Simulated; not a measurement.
# Worked calculation: interface traps by the conductance method, a continuum of levels

A small program, `OMP_NUM_THREADS=1 python calculate.py 2030154 2030155 out.jsonl`; Intel Xeon 2.30GHz, shared host, one thread, about 0.01 s. Printed values are rounded.

MOS capacitor on an n-type substrate; psi is the band bending, negative in depletion; only majority carriers are counted. The traps exchange electrons with the conduction band; their admittance lies in parallel with Cd, and that pair in series with Cox and Rs. w = 2 pi f.

Values chosen for this exercise; band and dielectric values close to those of silicon: temperature T = 300 K; relative permittivity eps_r = 11.5; donor density Nd = 5.2e15 cm^-3; equivalent oxide thickness EOT = 6.5 nm; band bending psi ps = -0.17 V; capture cross-section for electrons sn = 5.7e-15 cm^2; thermal velocity vth = 2.2e7 cm/s; interface trap density Dit = 2.4e11 cm^-2 eV^-1; series resistance times area Rs = 0 ohm cm^2; signal frequency f = 1.3e5 Hz.

Constants: q = 1.602176634e-19 C, kB = 1.380649e-23 J/K, Vt = kB T/q, eps0 = 8.8541878128e-14 F/cm where lengths are in cm. Results are converted to the units shown.

## Capacitances and time constant

Cox = 3.9 eps0/EOT, LD = sqrt(eps0 eps_r Vt/(q Nd)), u = psi/Vt, Cd = (eps0 eps_r/(sqrt(2) LD)) |exp(u) - 1|/sqrt(exp(u) - u - 1); ns = Nd exp(u); tau = 1/(sn vth ns), Cit = q Dit (Dit per eV).

Cox = 531.251 nF/cm^2
Cd = 54.1628 nF/cm^2
ns = 7.24651e12 cm^-3
tau = 1.10046e-6 s
Cit = 38.4522 nF/cm^2

## Parallel conductance and capacitance

With x = w tau: Gp/w = Cit ln(1 + x^2)/(2 x), Cp = Cd + Cit arctan(x)/x.

x = 0.898870
Gp/w = 12.6668 nF/cm^2
Cp = 85.4847 nF/cm^2

The peak of Gp/w lies at x = 1.98 with the height 0.402 Cit; this frequency gives 0.329 Cit.

## What the bridge reads

Z = Rs + 1/(i w Cox) + 1/(Gp + i w Cp); the bridge reads 1/Z = Gm + i w Cm.

Cm = 73.8288 nF/cm^2
Gm/w = 9.39471 nF/cm^2

## Extraction from the readings

Ignoring Rs: Gp/w = w Cox^2 Gm/[Gm^2 + w^2 (Cox - Cm)^2].

extracted Gp/w = 12.6668 nF/cm^2

With Rs = 0 this returns Gp/w exactly.
